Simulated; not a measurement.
From G(t) - G(o) back to temperature T: competing polymorphs of an oxide film: bulk, surface, grain-boundary, dopant and field terms. Computed by a small Python program. Command: `OMP_NUM_THREADS=1 python calculate.py 3020345 3020346 out.jsonl polymorph inv`. One thread of a shared host (Intel(R) Xeon(R) Processor @ 2.30GHz), about 0.02 s of CPU time with the checks.

Phases: monoclinic m (reference), polar orthorhombic o, tetragonal t. Free energies per formula unit (f.u.); 1 J/m^2 x angstrom^3/nm = 6.241509 meV.

Inputs (values chosen for the exercise, of the order of those of hafnia and zirconia):

| quantity | value | unit |
|---|---|---|
| energy of the polar phase o over m | 79.9 | meV/f.u. |
| energy of the tetragonal phase t over m | 148 | meV/f.u. |
| entropy of o over m | 0.0033 | meV/(f.u. K) |
| entropy of t over m | 0.067 | meV/(f.u. K) |
| surface energy of m | 3.56 | J/m^2 |
| surface energy of o | 3.18 | J/m^2 |
| surface energy of t | 3.1 | J/m^2 |
| volume per formula unit Omega | 33.4 | angstrom^3 |
| grain radius R | 11 | nm |
| dopant content x | 3 | % |
| shift of o per % of dopant | -6.3 | meV/f.u. |
| shift of t per % of dopant | -9.7 | meV/f.u. |

Geometry: free particles.

Method. Bulk term b = H - T S + (shift) x, zero for m. The undoped bulk turns from m to t at T = H_t/S_t. Area per volume: A = 3/R for a sphere; G = b + gamma Omega A.

Question. A run gave the result below. Find the temperature T, known to lie between 190 and 380 K.

G(t) - G(o) = 32.35612 meV/f.u.

Answer.

Each step takes the trial c = (a f_b - b f_a)/(f_b - f_a), f being the result less the target and a, b, c the logarithms of the listed values; c replaces end b, the old b replaces a if the sign of f changed, and otherwise f_a is halved.

Scan of the range:

| temperature T (K) | G(t) - G(o) (meV/f.u.) |
|---|---|
| 190 | 41.2486 |
| 213 | 39.7835 |
| 239 | 38.1273 |
| 269 | 36.2163 |
| 302 | 34.1142 |
| 339 | 31.7573 |
| 380 | 29.1456 |

False position (Illinois rule, in the logarithm of the input) inside the bracket:

| step | end a | end b | trial | G(t) - G(o) (meV/f.u.) |
|---|---|---|---|---|
| 1 | 302.000 | 339.000 | 329.191 | 32.3822 |
| 2 | 339.000 | 329.191 | 329.594 | 32.3565 |
| 3 | 339.000 | 329.594 | 329.606 | 32.3558 |
| 4 | 329.594 | 329.606 | 329.600 | 32.3561 |

G(t) - G(o) falls at every point of a 13-point scan of the range (every second point is shown), so one value fits; it is bracketed by 302 and 339. The scan shows a straight line, so linear interpolation between any two rows gives the answer at once. Answer: temperature T = 329.6 K.

Caution: this is an equilibrium ranking; real films often keep the phase that nucleates first on cooling from t.
